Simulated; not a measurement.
p-channel MOS with a buried SiGe layer: buried and surface channels: two steps of the calculation.

Gate, insulator, undoped silicon cap (tc), undoped SiGe layer (tw), n-type body with full ionisation. One permittivity for all semiconductor layers. u is the upward band bending at the top of the SiGe layer, where the buried holes p2 sit as a sheet; the surface holes p1 sit at the insulator. Each sheet is one two-dimensional band: p = D Vt ln(1 + exp(eta)), D = m m0 q/(pi hbar^2). E0 = Eg - Vt ln(Nc/Nd) is the height of the Fermi level above the valence edge in the neutral body. Cox = eps0 eox/tox.

Parameters, values chosen for the exercise; band and dielectric values close to those of silicon:
```
symbol    value        unit                                                                 meaning
T           300           K                                                             temperature
Eg         1.12          eV                                                                band gap
eps_r      11.8                                                               relative permittivity
Nc      2.82e19       cm^-3                                  conduction-band density of states at T
eox         3.9              relative permittivity of the gate insulator (close to silicon dioxide)
tox         1.3          nm                                                     insulator thickness
Nd       2.6e17       cm^-3                             donor density of the body below the channel
Vfb        0.28           V                                                       flat-band voltage
x          0.18                                              germanium fraction of the buried layer
kv         0.72          eV                                       valence-band offset per unit of x
tc          3.7          nm                                                   silicon cap thickness
tw          5.2          nm                                             thickness of the SiGe layer
m1         0.45          m0                          density-of-states mass of holes at the surface
m2         0.33          m0                             density-of-states mass of holes in the SiGe
u1          110  cm^2/(V s)                                            hole mobility at the surface
u2          160  cm^2/(V s)                                               hole mobility in the SiGe
Eq         0.07          eV                       quantisation energy, taken equal in both channels
Vg        -1.29           V                                                            gate voltage
```

Constants: q = 1.602176634e-19 C, kB = 1.380649e-23 J/K, hbar = 1.054571817e-34 J s, m0 = 9.1093837015e-31 kg, Vt = kB T/q, eps0 = 8.8541878128e-14 F/cm where lengths are in cm. Results are converted to the units shown.

Task 1. New u. Depletion below the SiGe: u - Vt = q Nd W^2/(2 eps0 eps_r) + q Nd W tw/(eps0 eps_r); N_dep = Nd W; eta2 = (u + kv x - Eq - E0)/Vt; us = u + q (N_dep + p2) tc/(eps0 eps_r); eta1 = (us - Eq - E0)/Vt; Vg = Vfb - us - q (N_dep + p1 + p2)/Cox. Newton step u(new) = u - (Vg(u) - Vg)/s, s = dVg/du by central differences over 1e-6 V.

u at the start = 0.9 V

Find: W; N_dep; p2; us; p1; Vg(u); s; u after iteration 1.

Result 1.

W = 61.22 nm
N_dep = 1.592e12 cm^-2
p2 = 7.061e11 cm^-2
us = 1.030 V
p1 = 9.894e11 cm^-2
Vg(u) = -0.9487 V
s = -9.156
u after iteration 1 = 0.9373 V

Task 2. Hole sheets and mean mobility. Share p2/(p1 + p2); mean mobility (u1 p1 + u2 p2)/(p1 + p2); field in the cap q (N_dep + p2)/(eps0 eps_r).

converged u = 0.91855730 V

Wanted: p2; p1; share in the SiGe; mean mobility; field in the cap; drop across the cap.

Result 2.

p2 = 1.322e12 cm^-2
p1 = 5.110e12 cm^-2
share in the SiGe = 20.55 %
mean mobility = 120.3 cm^2/(V s)
field in the cap = 0.4496 MV/cm
drop across the cap = 0.1664 V

The drop across the cap is 1.28 of the offset kv x = 0.130 eV, so the surface is the deeper well for holes.

Range of the model: Fixed quantisation energies and sheet charges are rough: real levels rise with the field, and thin caps let the two channels merge.

A small program, `OMP_NUM_THREADS=1 python calculate.py 2042038 2042039 out.jsonl`; Intel Xeon 2.30GHz, shared host, one thread, about 0.02 s.
